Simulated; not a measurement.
# From tunnel current density back to reduced tunnelling mass m_r

Model: band-to-band tunnelling and avalanche in a reverse-biased abrupt junction. Computed by a small Python program. Command: `OMP_NUM_THREADS=1 python calculate.py 3022285 3022286 out.jsonl zener inv`. One thread of a shared host (Intel(R) Xeon(R) Processor @ 2.30GHz), about 0.02 s of CPU time with the checks.

Direct Kane tunnelling in the local field (for indirect gaps the mass is an effective fit) and one ionisation coefficient for both carriers. N is the doping of the light side, or N_A N_D/(N_A + N_D) for the symmetric junction; the built-in voltage is taken as E_g/e.

Inputs (values chosen for the exercise, modelled on GaAs):
```
quantity                                    value    unit
band gap at 300 K, E_g                       1.38      eV
gap narrowing with temperature, -dE_g/dT     0.45   meV/K
permittivity eps                             12.9       -
ionisation prefactor a                    2.9e+06    1/cm
ionisation field at 300 K, b              1.9e+06    V/cm
relative rise of b with temperature           3.5  1e-4/K
effective doping N                        2.4e+18  1/cm^3
reverse bias V_R                              1.5       V
temperature T                                 250       K
```

Junction: one-sided.

Constants: eps_0 = 8.8541878128e-12 F/m; e = 1.602176634e-19 C; m_0 = 9.1093837015e-31 kg; hbar = 1.054571817e-34 J s.

Method:
- E_g(T) = E_g - (T - 300 K)(-dE_g/dT); b(T) = b [1 + (rise)(T - 300 K)]; w = sqrt(2 eps eps_0 (V_R + E_g/e)/(e N)); F_m = 2 (V_R + E_g/e)/w; the field falls linearly from F_m to 0 across w.
- Kane: G(F) = A F^2 exp(-B/F), A = e^2 sqrt(m_r)/(18 pi hbar^2 sqrt(E_g)), B = pi sqrt(m_r) E_g^(3/2)/(2 e hbar), SI units; J = e int G dx x V_R/(V_R + E_g/e), the last factor making J vanish at zero bias; int G dx = (w/F_m) int_0^F_m G dF by 64 Gauss-Legendre points.
- Avalanche: I = (w/F_m) int_0^F_m a exp(-b/F) dF by 64 Gauss-Legendre points, M = 1/(1 - I), breakdown at I = 1.

Task: A run gave the result below. Find the reduced tunnelling mass m_r, known to lie between 0.039 and 0.11 m_0.

tunnel current density = 1.004812 A/cm^2

Result:

Each step takes the trial c = (a f_b - b f_a)/(f_b - f_a), f being the result less the target and a, b, c the logarithms of the listed values; c replaces end b, the old b replaces a if the sign of f changed, and otherwise f_a is halved.

Scan of the range:
```
reduced tunnelling mass m_r (m_0)  tunnel current density (A/cm^2)
0.0390                                                 1.01171e+01
0.0464                                                 3.06596e+00
0.0551                                                 8.43851e-01
0.0655                                                 2.04498e-01
0.0779                                                 4.33063e-02
0.0925                                                 8.08043e-03
0.1100                                                 1.27294e-03
```

False position (Illinois rule, in the logarithm of the input) inside the bracket:
```
step      end a      end b      trial  tunnel current density (A/cm^2)
1     0.0464000  0.0551000  0.0544184                          0.93009
2     0.0464000  0.0544184  0.0538351                          1.01133
3     0.0544184  0.0538351  0.0538816                          1.00458
4     0.0538351  0.0538816  0.0538800                          1.00481
5     0.0538351  0.0538800  0.0538800                          1.00481
6     0.0538800  0.0538800  0.0538800                          1.00481
```

Tunnel current density falls at every point of a 13-point scan of the range (every second point is shown), so one value fits; it is bracketed by 0.0464 and 0.0551. Answer: reduced tunnelling mass m_r = 0.05388 m_0.

Caution: the bias lies beyond avalanche breakdown (I > 1), so the junction cannot hold it.
